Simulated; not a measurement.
Ellingham lines: oxide stability, oxygen pressures, gas ratios and reactions at interfaces. Changing the temperature T. Computed by a small Python program. Command: `OMP_NUM_THREADS=1 python calculate.py 3019904 3019905 out.jsonl elling sweep`. One thread of a shared host (Intel(R) Xeon(R) Processor @ 2.30GHz), about 0.01 s of CPU time with the checks.

dG = dH - T dS with constant dH and dS, pure solids at unit activity unless said otherwise, pressures in bar. The gas reaction is 2 H2 + O2 -> 2 H2O. Melting, changes of phase, lower oxides and carbides, which would bend or add lines, are left out.

Inputs (values chosen for the exercise, modelled on Al2O3 (oxide 1) and CoO (oxide 2)):

| quantity | value | unit |
|---|---|---|
| dH of oxide 1 | -1110 | kJ/mol O2 |
| dS of oxide 1 | -214 | J/(mol K) |
| dH of oxide 2 | -464.9 | kJ/mol O2 |
| dS of oxide 2 | -144 | J/(mol K) |
| dH of the gas reaction | -492 | kJ/mol O2 |
| dS of the gas reaction | -110 | J/(mol K) |
| metal atoms per O2 in oxide 1, n | 1.333333 | - |
| activity of metal 1 in an alloy | 0.0063 | - |
| gas ratio supplied, reducing over oxidising | 2.9 | - |
| dH of 2 C + O2 -> 2 CO | -223 | kJ/mol O2 |
| dS of 2 C + O2 -> 2 CO | 175 | J/(mol K) |

Reactions per mole of O2: 4/3 Al + O2 -> oxide 1; 2 Co + O2 -> oxide 2. Gas buffer: H2/H2O.

Constants: R = 8.314462618 J/(mol K).

Method:
- dG = dH - T dS; metal and oxide coexist at log10 p(O2) = dG/(R T ln 10).
- Metal 2 + oxide 1 -> metal 1 + oxide 2 has dG_x = dG_2 - dG_1 per mole of O2 moved. With metal 1 dissolved at activity a the reaction gains n R T ln a; it is at equilibrium for log10 a* = -dG_x/(n R T ln 10). The lines cross at T_x = (dH_2 - dH_1)/(dS_2 - dS_1).
- log10 p(O2) of the gas = dG_gas/(R T ln 10) - 2 log10(ratio); an oxide is in equilibrium with the ratio log10 r* = (dG_gas - dG_oxide)/(2 R T ln 10).
- With r* the gas ratio in equilibrium with oxide 1 (a higher ratio reduces it), r* = ratio at T_r = (dH_gas - dH_1)/(dS_gas - dS_1 + 2 R ln ratio), given only if between 300 and 2500 K. Carbon reduces oxide 1 at 1 bar of CO above T_C = (dH_C - dH_1)/(dS_C - dS_1); log10 p(CO) at T = (dG_1 - dG_C)/(2 R T ln 10).

One run for each value:

| temperature T (K) | log10 p(O2) of oxide 1 | log10 p(O2) of oxide 2 | log10 p(O2) of the gas | log10 r* of oxide 1 | log10 a* | log10 p(CO) |
|---|---|---|---|---|---|---|
| 500 | -104.78 | -41.045 | -46.577 | 29.564 | -47.802 | -36.172 |
| 638 | -79.70 | -30.540 | -35.460 | 22.582 | -36.869 | -26.150 |
| 775 | -63.63 | -23.812 | -28.339 | 18.110 | -29.867 | -19.732 |
| 912 | -52.40 | -19.105 | -23.358 | 14.981 | -24.968 | -15.241 |
| 1050 | -44.04 | -15.605 | -19.654 | 12.655 | -21.326 | -11.903 |
| 1190 | -37.54 | -12.885 | -16.775 | 10.847 | -18.495 | -9.307 |
| 1320 | -32.75 | -10.875 | -14.648 | 9.511 | -16.403 | -7.390 |
| 1460 | -28.53 | -9.111 | -12.781 | 8.339 | -14.567 | -5.707 |
| 1600 | -25.06 | -7.655 | -11.241 | 7.371 | -13.053 | -4.319 |

Over the rows, log10 p(O2) of oxide 1 rises from -105 to -25.1; log10 p(O2) of oxide 2 rises from -41.0 to -7.66; log10 p(O2) of the gas rises from -46.6 to -11.2. Against 1/T, log10 p(O2) of oxide 1 is a straight line of slope dH/(R ln 10) = -57980 K.

Caution (all rows): T_C lies far above the range where constant dH and dS hold.

Extremes, crossings and ranges named in words are read from the listed rows.
